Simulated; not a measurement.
# Changing the time t

Model: diffusion-limited precipitation (Ham) of oxygen in silicon, with curvature and internal gettering. Computed by a small Python program. Command: `OMP_NUM_THREADS=1 python calculate.py 3026938 3026939 out.jsonl oxyprecip sweep`. One thread of a shared host (Intel(R) Xeon(R) Processor @ 2.30GHz), about 0.03 s of CPU time with the checks.

N equal spheres grow from a supersaturated solution; each draws the steady flux of an isolated sphere, and the matrix concentration C falls as they grow.

Inputs (values chosen for the exercise, modelled on interstitial oxygen and iron in Czochralski silicon):

| quantity | value | unit |
|---|---|---|
| oxygen concentration C0 | 6.9e+17 | 1/cm^3 |
| solubility prefactor | 9.7e+22 | 1/cm^3 |
| solubility energy | 1.51 | eV |
| diffusion prefactor | 0.11 | cm^2/s |
| diffusion energy | 2.53 | eV |
| oxygen density in the precipitate C_p | 4.6e+22 | 1/cm^3 |
| interface energy gamma | 0.4 | J/m^2 |
| precipitate density N | 3.5e+10 | 1/cm^3 |
| starting radius r0 | 5.5 | nm |
| temperature T | 800 | C |

Constants: k_B = 8.617333262e-05 eV/K; k_B = 1.380649e-23 J/K.

Method:
- C* and D are prefactor x exp(-energy/(k_B T)); S = C0/C*; capillary length l = 2 gamma/(C_p k_B T); critical radius r_c = l/ln S (strain ignored).
- Temperatures in kelvin are T(C) + 273.15.
- dr/dt = D (C - C* exp(l/r))/(C_p r), C = C0 - (4 pi/3) N C_p (r^3 - r0^3), integrated adaptively (tolerance 1e-10); oxygen precipitated = C0 - C, its share of the excess = (C0 - C)/(C0 - C*).

One run for each value:

| time t (h) | radius r (nm) | oxygen precipitated (1/cm^3) | share of the excess precipitated |
|---|---|---|---|
| 0.1 | 5.51 | 8.572e+12 | 1.257e-05 |
| 0.3 | 5.54 | 2.578e+13 | 3.779e-05 |
| 1 | 5.64 | 8.668e+13 | 1.271e-04 |
| 3 | 5.90 | 2.664e+14 | 3.905e-04 |
| 10 | 6.76 | 9.567e+14 | 1.403e-03 |
| 30 | 8.74 | 3.376e+15 | 4.949e-03 |
| 100 | 13.52 | 1.554e+16 | 2.278e-02 |
| 300 | 21.75 | 6.823e+16 | 1.000e-01 |
| 1000 | 35.50 | 3.005e+17 | 4.406e-01 |

What does the table show?

Over the rows, radius r (nm) rises from 5.51 to 35.5 (exponent d ln y / d ln x 0.0046 between the first rows and 0.41 between the last); oxygen precipitated (1/cm^3) rises from 8.57e12 to 3.01e17 (exponent d ln y / d ln x 1.0 between the first rows and 1.2 between the last); share of the excess precipitated rises from 1.26e-5 to 0.441 (exponent d ln y / d ln x 1.0 between the first rows and 1.2 between the last).
